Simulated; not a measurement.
# Interface traps by the conductance method, a continuum of levels: what changes with what

MOS capacitor on an n-type substrate; psi is the band bending, negative in depletion; only majority carriers are counted. The traps exchange electrons with the conduction band; their admittance lies in parallel with Cd, and that pair in series with Cox and Rs. w = 2 pi f.

Parameters, values chosen for the exercise; band and dielectric values close to those of silicon:
- T = 300 K (temperature)
- eps_r = 11.9 (relative permittivity)
- Nd = 4.5e16 cm^-3 (donor density)
- EOT = 2.4 nm (equivalent oxide thickness)
- ps = -0.308 V (band bending psi)
- sn = 3e-16 cm^2 (capture cross-section for electrons)
- vth = 2.2e7 cm/s (thermal velocity)
- Dit = 1.7e11 cm^-2 eV^-1 (interface trap density)
- Rs = 0 ohm cm^2 (series resistance times area)

Constants: q = 1.602176634e-19 C, kB = 1.380649e-23 J/K, Vt = kB T/q, eps0 = 8.8541878128e-14 F/cm where lengths are in cm. Results are converted to the units shown.

Each table varies one quantity; the others keep the values above.

## Admittance against frequency

Cox = 3.9 eps0/EOT, LD = sqrt(eps0 eps_r Vt/(q Nd)), u = psi/Vt, Cd = (eps0 eps_r/(sqrt(2) LD)) |exp(u) - 1|/sqrt(exp(u) - u - 1); ns = Nd exp(u); tau = 1/(sn vth ns), Cit = q Dit (Dit per eV). With x = w tau: Gp/w = Cit ln(1 + x^2)/(2 x), Cp = Cd + Cit arctan(x)/x. Z = Rs + 1/(i w Cox) + 1/(Gp + i w Cp); the bridge reads 1/Z = Gm + i w Cm. Ignoring Rs: Gp/w = w Cox^2 Gm/[Gm^2 + w^2 (Cox - Cm)^2].

Admittance against frequency:

| f (Hz) | x | Gp/w (nF/cm^2) | Cp (nF/cm^2) | Cm (nF/cm^2) | Gm/w (nF/cm^2) | extracted Gp/w (nF/cm^2) |
|---|---|---|---|---|---|---|
| 10 | 0.03159 | 0.4300 | 143.3 | 130.3 | 0.3557 | 0.4300 |
| 23 | 0.07266 | 0.9870 | 143.2 | 130.3 | 0.8164 | 0.9870 |
| 54 | 0.1706 | 2.290 | 143.0 | 130.1 | 1.895 | 2.290 |
| 120 | 0.3791 | 4.824 | 142.1 | 129.3 | 3.996 | 4.824 |
| 290 | 0.9162 | 9.059 | 138.1 | 126.0 | 7.542 | 9.059 |
| 670 | 2.117 | 10.95 | 130.6 | 119.8 | 9.199 | 10.95 |
| 1600 | 5.055 | 8.834 | 123.4 | 113.7 | 7.493 | 8.834 |
| 3600 | 11.37 | 5.832 | 119.6 | 110.4 | 4.971 | 5.832 |
| 8400 | 26.54 | 3.366 | 117.6 | 108.7 | 2.876 | 3.366 |
| 20000 | 63.19 | 1.787 | 116.7 | 107.9 | 1.529 | 1.787 |

Gp/w goes from 0.430 through a maximum of 10.9 (at f = 670 Hz among the rows listed) to 1.79 nF/cm^2; the exact peak is 11.0 nF/cm^2 at 627 Hz. Cp falls from 143 towards Cd = 116 nF/cm^2 as the traps cease to follow. Among the rows the measured Gm/w is largest at 670 Hz.

## The peak against band bending

The peak lies at x = 1.9803 with Gp/w = 0.40237 Cit. Dit and sn are taken as constant. The last column is the peak Gm/w reading at that frequency, Z = Rs + 1/(i w Cox) + 1/(Gp + i w Cp); the bridge reads 1/Z = Gm + i w Cm.

The peak against band bending:

| ps (V) | tau (s) | peak frequency (Hz) | Cd (nF/cm^2) | Gm/w there (nF/cm^2) |
|---|---|---|---|---|
| -0.052 | 2.517e-8 | 1.252e7 | 310.3 | 7.289 |
| -0.09 | 1.094e-7 | 2.880e6 | 234.4 | 7.959 |
| -0.129 | 4.947e-7 | 6.371e5 | 190.4 | 8.390 |
| -0.168 | 2.236e-6 | 1.409e5 | 163.2 | 8.675 |
| -0.207 | 1.011e-5 | 3.118e4 | 144.8 | 8.876 |
| -0.246 | 4.569e-5 | 6897 | 131.3 | 9.027 |
| -0.284 | 1.987e-4 | 1586 | 121.3 | 9.142 |
| -0.323 | 8.983e-4 | 350.9 | 113.1 | 9.239 |
| -0.362 | 0.004060 | 77.62 | 106.3 | 9.319 |

The peak frequency falls from 1.25e7 to 77.6 Hz, a decade for every 59.5 mV of band bending, since ns falls as exp(psi/Vt). A bridge working from 100 Hz to 1 MHz sees the peak in 6 of these 9 rows, a window of 0.238 eV. The height of Gp/w stays at 11.0 nF/cm^2, while the reading Gm/w rises from 7.29 to 9.32 nF/cm^2.

A small program, `OMP_NUM_THREADS=1 python calculate.py 2030170 2030171 out.jsonl`; Intel Xeon 2.30GHz, shared host, one thread, about 0.02 s.
